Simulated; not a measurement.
Inside a calculation. Model: sublimation growth of silicon carbide: vapour species, transport through an inert gas, growth rate and heat balance. Computed by a small Python program that keeps every step. Command: `OMP_NUM_THREADS=1 python calculate.py 3120312 3120313 out.jsonl pvt walk`. One thread of a shared host (Intel(R) Xeon(R) Processor @ 2.30GHz), about 0.01 s of CPU time with the checks. Intermediate numbers are printed to about 7 digits and carried at full precision; extremes and crossings named in words are read from the listed rows.

One-dimensional transport from source to seed; both surfaces are in equilibrium with SiC and carbon. Silicon is in excess in the vapour, so the carbon flux sets the growth. Molar volume of SiC 12.47 cm^3/mol; masses 28.09, 68.18 and 52.11 g/mol for Si, Si2C and SiC2.

Inputs (values chosen for the exercise, of the order of those over SiC in contact with graphite):
```
quantity                             value      unit
A(Si)                                 12.8         -
B(Si)                                27530         K
A(Si2C)                              14.86         -
B(Si2C)                              34140         K
A(SiC2)                               15.1         -
B(SiC2)                              34020         K
seed temperature T                    2490         K
source less seed temperature            37         K
gap L                                 0.86        cm
inert gas pressure p                   150        Pa
diffusivity at 273 K and 1e5 Pa       0.12    cm^2/s
temperature exponent of D             1.73         -
sticking coefficient alpha            0.35         -
thermal conductivity of the crystal   0.16  W/(cm K)
heat released per mole of SiC          602    kJ/mol
boule length                           2.9        cm
```

Constants: k_B = 1.380649e-23 J/K; u = 1.6605390666e-27 kg; N_A = 6.02214076e+23 1/mol.

## Vapour at seed and source

log10(p_i/Pa) = A_i - B_i/T. Si/C = (p_Si + 2 p_Si2C + p_SiC2)/(p_Si2C + 2 p_SiC2); the carbon carried is p_Si2C + 2 p_SiC2.

pressures at the seed (Pa): Si 55.43386, Si2C 14.09797, SiC2 27.37470

pressures at the source (Pa): Si 80.47461, Si2C 22.38252, SiC2 43.39065

Si/C in the vapour at the seed = 1.612327

total at the source = 146.2478 Pa

ratio of carbon carried, source over seed = 1.585592

Si is the main species at the seed. Caution: the vapour is not dilute in the inert gas, so convective (Stefan) flow, left out here, raises the flux.

## Transport and growth rate

D = D0 (T_m/273)^n (1e5/p) at the mean temperature T_m. Flux of species i: J_i = (p_source - p_seed)/(R_d + R_i), R_d = k_B T_m L/D, R_i = 2 sqrt(2 pi m_i k_B T_m)/alpha for the two surfaces. Growth rate = (J_Si2C + 2 J_SiC2) V_m/N_A. Excess silicon = (J_Si + 2 J_Si2C + J_SiC2)/(J_Si2C + 2 J_SiC2) - 1.

D = 3711.206 cm^2/s

R_d/R_i for SiC2 = 1.023517

fluxes (1/(cm^2 s)): Si 1.816822e+18, Si2C 4.874738e+17, SiC2 1.009392e+18

growth rate = 1.868288 mm/h

excess silicon per SiC grown = 0.5166679

time for the boule at this rate = 15.52223 h

Gas and surfaces share the resistance. These fluxes carry 0.52 silicon atoms per SiC beyond what growth needs; they must escape or react with the walls, and the source is left rich in carbon.

## Self-heating of the growth face

The heat of growth q = rate x heat/V_m must flow back through the boule and raises its face by q h/k. With the back of the boule held at T, the face sits at T + x where x = q(T + x, dT - x) h/k; other heat flows are left out.

heat of growth at the first rate = 2.505367 W/cm^2

rise of the face x = 21.47078 K

rate with self-heating = 0.8833694 mm/h

loss of rate = 52.71772 %

## Pressure as the throttle

The formulas are those given above.

Against the inert gas pressure:
```
p (Pa)    D (cm^2/s)  R_d/R_i for SiC2   rate (mm/h)
10      5.566808e+04      6.823448e-02  3.500464e+00
30      1.855603e+04      2.047034e-01  3.111782e+00
100     5.566808e+03      6.823448e-01  2.241365e+00
300     1.855603e+03      2.047034e+00  1.246222e+00
1000    5.566808e+02      6.823448e+00  4.880924e-01
3000    1.855603e+02      2.047034e+01  1.782712e-01
10000   5.566808e+01      6.823448e+01  5.533591e-02
30000   1.855603e+01      2.047034e+02  1.862990e-02
80000   6.958510e+00      5.458759e+02  7.008133e-03
```

The exponent d ln(rate)/d ln p is -0.11 between the first rows and -1.00 between the last; R_d equals R_i at p = 150 Pa. At 8e4 Pa the rate is 0.014 of that at 1000 Pa, which is why a high pressure can hold growth back during heat-up. Rows with p below a few times 150 Pa, the vapour pressure of the source, are outside the dilute model.

Checks made by the program: small-dT limit of the rate against the derivative of the pressures (relative difference 6e-06).
